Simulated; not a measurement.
Inputs raised by 5 %, one at a time: photoconductance decay in a wafer: bulk and surface recombination modes, and iron detection by pair splitting. Computed by a small Python program. Command: `OMP_NUM_THREADS=1 python calculate.py 3112716 3112717 out.jsonl pcd sens`. One thread of a shared host (Intel(R) Xeon(R) Processor @ 2.30GHz), about 0.03 s of CPU time with the checks.

Both faces of the wafer have the same S; injection is low and all coefficients are constant. x runs from -W/2 to W/2.

Inputs (values chosen for the exercise, modelled on p-type silicon):

| quantity | value | unit |
|---|---|---|
| thickness W | 525 | micrometre |
| diffusivity D | 24.5 | cm^2/s |
| bulk lifetime tau_b without iron | 240 | microsecond |
| surface recombination velocity S | 37 | cm/s |
| iron density [Fe] | 2.6e+10 | 1/cm^3 |
| electron cross section of Fe_i | 1.3e-14 | cm^2 |
| effective electron cross section of FeB | 5e-16 | cm^2 |
| thermal velocity v_th | 1.1e+07 | cm/s |
| boron density N_A | 2.3e+15 | 1/cm^3 |
| storage temperature T | 300 | K |

Constants: k_B = 8.617333262e-05 eV/K.

Method:
- Even modes cos(a x) obey b tan b = S W/(2 D) with b = a W/2, odd modes sin(a x) obey -b cot b = S W/(2 D); each decays at the rate 1/tau_b + D a^2.
- tau_eff is the decay time of the first mode. The surface time is 1/(D a^2) of that mode; shortcuts for it are W/(2 S), W^2/(pi^2 D) and their sum, whose error is sum/surface time - 1.
- Low-injection rates add: 1/tau = 1/tau_eff + v_th sigma [Fe], with sigma of FeB before and of Fe_i after the pairs are split; [Fe] = C (1/tau_after - 1/tau_before), C = 1/(v_th (sigma_i - sigma_FeB)); a 1 % change needs about [Fe] = 0.01 C/tau_eff. The value for FeB is an effective one that includes re-emission from its level.
- Association time tau_a = 5.7e5 (T/N_A) exp(0.66 eV/(k_B T)) s with T in K and N_A in 1/cm^3 (an empirical form); the unpaired share is exp(-t/tau_a).

Runs:

| input moved | from | to | tau_eff (microsecond) | lifetime after splitting (microsecond) | drop of the lifetime (%) | tau_a (min) |
|---|---|---|---|---|---|---|
| base run | - | - | 179.93 | 107.81 | 38.541 | 151.58 |
| thickness W (micrometre) | 525 | 551.25 | 182.13 | 108.59 | 38.822 | 151.58 |
| diffusivity D (cm^2/s) | 24.5 | 25.725 | 179.90 | 107.80 | 38.538 | 151.58 |
| surface recombination velocity S (cm/s) | 37 | 38.85 | 177.73 | 107.02 | 38.258 | 151.58 |
| iron density [Fe] (1/cm^3) | 2.6e+10 | 2.73e+10 | 179.93 | 105.69 | 39.673 | 151.58 |
| effective electron cross section of FeB (cm^2) | 5e-16 | 5.25e-16 | 179.93 | 107.81 | 38.464 | 151.58 |
| boron density N_A (1/cm^3) | 2.3e+15 | 2.415e+15 | 179.93 | 107.81 | 38.541 | 144.36 |
| storage temperature T (K) | 300 | 315 | 179.93 | 107.81 | 38.541 | 47.19 |

Exponents ln(y'/y) / ln(x'/x):

| input | tau_eff | lifetime after splitting | drop of the lifetime | tau_a |
|---|---|---|---|---|
| thickness W | 0.249 | 0.149 | 0.149 | 0.000 |
| diffusivity D | -0.003 | -0.002 | -0.002 | 0.000 |
| surface recombination velocity S | -0.251 | -0.151 | -0.151 | 0.000 |
| iron density [Fe] | 0.000 | -0.407 | 0.593 | 0.000 |
| effective electron cross section of FeB | 0.000 | 0.000 | -0.041 | 0.000 |
| boron density N_A | 0.000 | 0.000 | 0.000 | -1.000 |
| storage temperature T | 0.000 | 0.000 | 0.000 | -23.917 |

Which inputs matter most for each result?

Among the inputs moved here: tau_eff answers most in size to surface recombination velocity S (exponent -0.251), and about equally to thickness W (+0.249); its exponent is below 0.0005 for iron density [Fe], effective electron cross section of FeB, boron density N_A, storage temperature T. lifetime after splitting answers most in size to iron density [Fe] (exponent -0.407), next to surface recombination velocity S (-0.151); its exponent is below 0.0005 for effective electron cross section of FeB, boron density N_A, storage temperature T. drop of the lifetime answers most in size to iron density [Fe] (exponent +0.593), next to surface recombination velocity S (-0.151); its exponent is below 0.0005 for boron density N_A, storage temperature T. tau_a answers most in size to storage temperature T (exponent -23.917), next to boron density N_A (-1.000); its exponent is below 0.0005 for thickness W, diffusivity D, surface recombination velocity S, iron density [Fe], effective electron cross section of FeB. Its exponent -1.000 in boron density N_A: each boron atom is a sink.

Extremes, crossings and ranges named in words are read from the listed rows.
